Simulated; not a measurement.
Electron mobility of a polar semiconductor by Rode's iterative solution of the Boltzmann equation. From one set of inputs to another, one input at a time. Computed by a small Python program. Command: `OMP_NUM_THREADS=1 python calculate.py 3009044 3009045 out.jsonl rode ladder`. One thread of a shared host (Intel(R) Xeon(R) Processor @ 2.30GHz), about 0.03 s of CPU time with the checks.

The distribution is f(E) + e F l(E) (-df/dE) cos(theta) for a weak field F, theta counted from the force; l(E) is a mean free path. Elastic processes enter by their momentum rate, polar optical phonons by out- and in-scattering terms. One valley only: where upper valleys lie close, measured mobilities are lower. The density n is prescribed, even where a narrow-gap material would have more intrinsic carriers.

The inputs printed are set A. Set A is modelled on InP; the values taken over come from a set modelled on AlN. Inputs not listed in the table keep their values of set A, so the rows need not describe a real material.

Inputs (values chosen for the exercise, modelled on InP):
```
quantity                               value    unit
effective mass m                      0.0801     m_0
non-parabolicity alpha                  0.82    1/eV
static permittivity eps_s               12.5       -
high-frequency permittivity eps_inf      9.6       -
density rho                             4810  kg/m^3
sound velocity v_l                      5090     m/s
acoustic deformation potential D_A         6      eV
optical phonon energy hbar w              42     meV
electron density n                   1.5e+17  1/cm^3
compensation ratio C                       0       -
temperature T                            300       K
grid points per phonon energy s            8       -
iteration cap                            200       -
```

Band: Kane. Elastic processes: acoustic, impurity.

Constants: k_B = 8.617333262e-05 eV/K; m_0 = 9.1093837015e-31 kg; e = 1.602176634e-19 C; hbar = 1.054571817e-34 J s; eps_0 = 8.8541878128e-12 F/m; k_B = 1.380649e-23 J/K; hbar = 6.582119569e-16 eV s.

Method:
- Kane band: hbar^2 k^2/(2 m) = E (1 + alpha E), speed v = hbar k/(m (1 + 2 alpha E)), states per spin, volume and energy g(E) = m k (1 + 2 alpha E)/(2 pi^2 hbar^2); overlap factors are set to 1. Masses are multiplied by m_0 and all formulas are in SI units.
- The reduced Fermi level eta = E_F/(k_B T) solves n = 2 Z int g f dE with f = 1/(1 + exp(x - eta)) (Z = 1 unless valleys are given); screening length L_s = sqrt(eps_s eps_0 k_B T/(e^2 dn/deta)), dn/deta = 2 Z int g f (1 - f) dE.
- Integrals over x = E/(k_B T) use 160 Gauss-Legendre points in u = sqrt(x) from 0 to sqrt(max(eta, 0) + 32).
- N_I = n (1 + C)/(1 - C).
- Phonon occupation N_q = 1/(exp(hbar w/(k_B T)) - 1).
- Acoustic deformation potential (elastic, equipartition, absorption and emission together): 1/tau = 2 pi k_B T D_A^2 g(E)/(hbar rho v_l^2).
- Singly charged impurities, momentum relaxation: 1/tau = N_I e^4 m (1 + 2 alpha E) Phi/(8 pi (eps_s eps_0)^2 hbar^3 k^3), with alpha = 0 for a parabolic band.
- Brooks-Herring: Phi = ln(1 + b) - b/(1 + b), b = 4 k^2 L_s^2.
- Polar optical, unscreened: W = e^2 w (1/eps_inf - 1/eps_s) m (1 + 2 alpha E') ln|(k + k')/(k - k')| / (4 pi eps_0 hbar^2 k), times N_q for absorption (E' = E + hbar w) and N_q + 1 for emission (E' = E - hbar w > 0), with alpha = 0 for a parabolic band; mean cosine of the angle <cos> = (k^2 + k'^2)/(2 k k') - 1/ln|(k + k')/(k - k')|.
- Energy grid E_j = (j + 1/2) hbar w/s, j = 0, 1, ..., up to (max(eta, 0) + 18) k_B T, so that E_j +/- hbar w are grid points; l = 0 beyond the grid; integrals are sums times the spacing.
- With f' = f(E'): out-scattering S_o = sum over absorption and emission of W (1 - f')/(1 - f); nu = sum of elastic rates; the in-scattering weights are c+ = W_abs <cos> (1 - f')/(1 - f) for E' = E + hbar w and c- likewise for emission.
- Iteration: l_new(E) = [v(E) + c+ l(E + hbar w) + c- l(E - hbar w)]/(nu + S_o), from l = 0.
- mu = e sum g v l f (1 - f) / (3 k_B T sum g f) over the grid; stop when mu changes by less than 1e-8 of itself.
- Self-energy RTA: l = v/(nu + S_o), the first iteration. Momentum RTA: l = v/(nu + S_o - c+ v(E + hbar w)/v - c- v(E - hbar w)/v), listed only where the denominator is positive on the whole grid. The polar-only value solves the same system with nu = 0; the elastic value takes l = v/nu.

Each row keeps all changes above it:
```
input moved                                 from       to  mobility mu (cm^2/(V s))  elastic mobility (cm^2/(V s))  self-energy RTA mobility (cm^2/(V s))
set A                                          -        -                      2508                      1.145e+04                                   1660
sound velocity v_l (m/s)                    5090    11100                      2573                      1.444e+04                                   1687
high-frequency permittivity eps_inf          9.6      4.6                       656                      1.444e+04                                    400
electron density n (1/cm^3)              1.5e+17  1.7e+15                       782                      1.820e+05                                    476
optical phonon energy hbar w (meV)            42      108                      7876                      1.793e+05                                   6598
acoustic deformation potential D_A (eV)        6       10                      7584                      9.352e+04                                   6393
effective mass m (m_0)                    0.0801    0.325                       811                      4.365e+03                                    699
static permittivity eps_s                   12.5      8.5                      1022                      4.071e+03                                    890
```

Mobility mu goes from 2510 to 1020, a factor 0.408 in all. The largest single move comes from optical phonon energy hbar w (a factor 10.1), but it runs against the net change; the largest move in the direction of the net change is effective mass m (a factor 0.107). Elastic mobility goes from 11500 to 4070, a factor 0.356 in all. The largest single move comes from effective mass m (a factor 0.0467), and electron density n works against it (a factor 12.6). Self-energy RTA mobility goes from 1660 to 890, a factor 0.536 in all. The largest single move comes from optical phonon energy hbar w (a factor 13.8), but it runs against the net change; the largest move in the direction of the net change is effective mass m (a factor 0.109). The single moves hold for this order of the switches; the total does not depend on the order.

Extremes, crossings and ranges named in words are read from the listed rows.
